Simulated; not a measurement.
Electron mobility of a polar semiconductor by Rode's iterative solution of the Boltzmann equation: one step, computed by a small program.

The distribution is f(E) + e F l(E) (-df/dE) cos(theta) for a weak field F, theta counted from the force; l(E) is a mean free path. Elastic processes enter by their momentum rate, polar optical phonons by out- and in-scattering terms. One valley only: where upper valleys lie close, measured mobilities are lower. The density n is prescribed, even where a narrow-gap material would have more intrinsic carriers.

Task: Fermi level and screening. Parabolic band: E = hbar^2 k^2/(2 m), speed v = hbar k/m, states per spin, volume and energy g(E) = m k/(2 pi^2 hbar^2). Masses are multiplied by m_0 and all formulas are in SI units. The reduced Fermi level eta = E_F/(k_B T) solves n = 2 Z int g f dE with f = 1/(1 + exp(x - eta)) (Z = 1 unless valleys are given); screening length L_s = sqrt(eps_s eps_0 k_B T/(e^2 dn/deta)), dn/deta = 2 Z int g f (1 - f) dE. Integrals over x = E/(k_B T) use 160 Gauss-Legendre points in u = sqrt(x) from 0 to sqrt(max(eta, 0) + 32). N_I = n (1 + C)/(1 - C).

Inputs (values chosen for the exercise, modelled on GaN):

| quantity | value | unit |
|---|---|---|
| effective mass m | 0.208 | m_0 |
| static permittivity eps_s | 9.7 | - |
| electron density n | 3.4e+16 | 1/cm^3 |
| compensation ratio C | 0 | - |
| temperature T | 350 | K |

Band: parabolic. Elastic processes: acoustic, piezoelectric, impurity.

Constants: k_B = 8.617333262e-05 eV/K; m_0 = 9.1093837015e-31 kg; e = 1.602176634e-19 C; hbar = 1.054571817e-34 J s; eps_0 = 8.8541878128e-12 F/m; k_B = 1.380649e-23 J/K.

Give: reduced Fermi level eta; screening length L_s; ionised impurity density N_I.

Result:

reduced Fermi level eta = -4.476

screening length L_s = 21.85 nm

ionised impurity density N_I = 3.40e+16 1/cm^3

Cost: the run behind this needed 0.04 s (wall time) on one thread of Intel Xeon at 2.3 GHz. The host was shared with other jobs.
